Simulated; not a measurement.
p-channel MOS with a buried SiGe layer: buried and surface channels: two steps of the calculation.

Gate, insulator, undoped silicon cap (tc), undoped SiGe layer (tw), n-type body with full ionisation. One permittivity for all semiconductor layers. u is the upward band bending at the top of the SiGe layer, where the buried holes p2 sit as a sheet; the surface holes p1 sit at the insulator. Each sheet is one two-dimensional band: p = D Vt ln(1 + exp(eta)), D = m m0 q/(pi hbar^2). E0 = Eg - Vt ln(Nc/Nd) is the height of the Fermi level above the valence edge in the neutral body. Cox = eps0 eox/tox.

Parameters, values chosen for the exercise; band and dielectric values close to those of silicon:
- T = 350 K (temperature)
- Eg = 1.12 eV (band gap)
- eps_r = 11.9 (relative permittivity)
- Nc = 3.49e19 cm^-3 (conduction-band density of states at T)
- eox = 3.9 (relative permittivity of the gate insulator (close to silicon dioxide))
- tox = 1.2 nm (insulator thickness)
- Nd = 5.5e16 cm^-3 (donor density of the body below the channel)
- Vfb = 0.81 V (flat-band voltage)
- x = 0.53 (germanium fraction of the buried layer)
- kv = 0.75 eV (valence-band offset per unit of x)
- tc = 2.7 nm (silicon cap thickness)
- tw = 10.1 nm (thickness of the SiGe layer)
- m1 = 0.51 m0 (density-of-states mass of holes at the surface)
- m2 = 0.29 m0 (density-of-states mass of holes in the SiGe)
- u1 = 65 cm^2/(V s) (hole mobility at the surface)
- u2 = 280 cm^2/(V s) (hole mobility in the SiGe)
- Eq = 0.06 eV (quantisation energy, taken equal in both channels)
- Vg = 0.08 V (gate voltage)

Constants: q = 1.602176634e-19 C, kB = 1.380649e-23 J/K, hbar = 1.054571817e-34 J s, m0 = 9.1093837015e-31 kg, Vt = kB T/q, eps0 = 8.8541878128e-14 F/cm where lengths are in cm. Results are converted to the units shown.

Question 1. New u. Depletion below the SiGe: u - Vt = q Nd W^2/(2 eps0 eps_r) + q Nd W tw/(eps0 eps_r); N_dep = Nd W; eta2 = (u + kv x - Eq - E0)/Vt; us = u + q (N_dep + p2) tc/(eps0 eps_r); eta1 = (us - Eq - E0)/Vt; Vg = Vfb - us - q (N_dep + p1 + p2)/Cox. Newton step u(new) = u - (Vg(u) - Vg)/s, s = dVg/du by central differences over 1e-6 V.

u after iteration 1 = 0.57823178 V

Give: W; N_dep; p2; us; p1; Vg(u); s; u after iteration 2.

Answer 1.

W = 104.83 nm
N_dep = 5.7656e11 cm^-2
p2 = 1.9949e12 cm^-2
us = 0.68381 V
p1 = 2.9207e8 cm^-2
Vg(u) = -0.016995 V
s = -5.9874
u after iteration 2 = 0.56203 V

Question 2. Hole sheets and mean mobility. Share p2/(p1 + p2); mean mobility (u1 p1 + u2 p2)/(p1 + p2); field in the cap q (N_dep + p2)/(eps0 eps_r).

converged u = 0.55933975 V

Give: p2; p1; share in the SiGe; mean mobility; field in the cap; drop across the cap.

Answer 2.

p2 = 1.199e12 cm^-2
p1 = 5.203e7 cm^-2
share in the SiGe = 100.0 %
mean mobility = 280.0 cm^2/(V s)
field in the cap = 0.2683 MV/cm
drop across the cap = 0.07243 V

The drop across the cap is 0.182 of the offset kv x = 0.398 eV, so the surface is the shallower well for holes.

Range of the model: Fixed quantisation energies and sheet charges are rough: real levels rise with the field, and thin caps let the two channels merge.

Numbers from a small program (`OMP_NUM_THREADS=1 python calculate.py 2042162 2042163 out.jsonl`; about 0.02 s on one thread of a shared Intel Xeon 2.30GHz).
